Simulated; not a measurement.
Sublimation growth of silicon carbide: vapour species, transport through an inert gas, growth rate and heat balance: one step, computed by a small program.

One-dimensional transport from source to seed; both surfaces are in equilibrium with SiC and carbon. Silicon is in excess in the vapour, so the carbon flux sets the growth. Molar volume of SiC 12.47 cm^3/mol; masses 28.09, 68.18 and 52.11 g/mol for Si, Si2C and SiC2.

Task: Vapour at seed and source. log10(p_i/Pa) = A_i - B_i/T. Si/C = (p_Si + 2 p_Si2C + p_SiC2)/(p_Si2C + 2 p_SiC2); the carbon carried is p_Si2C + 2 p_SiC2.

Inputs (values chosen for the exercise, of the order of those over SiC in contact with graphite):

| quantity | value | unit |
|---|---|---|
| A(Si) | 12.79 | - |
| B(Si) | 27530 | K |
| A(Si2C) | 14.91 | - |
| B(Si2C) | 34240 | K |
| A(SiC2) | 15.08 | - |
| B(SiC2) | 34080 | K |
| seed temperature T | 2540 | K |
| source less seed temperature | 120 | K |

Give: pressures at the seed; pressures at the source; Si/C in the vapour at the seed; total at the source; ratio of carbon carried, source over seed.

Result:

pressures at the seed (Pa): Si 89.42, Si2C 26.90, SiC2 45.99

pressures at the source (Pa): Si 275.7, Si2C 109.1, SiC2 185.3

Si/C in the vapour at the seed = 1.592

total at the source = 570.1 Pa

ratio of carbon carried, source over seed = 4.036

Si is the main species at the seed.
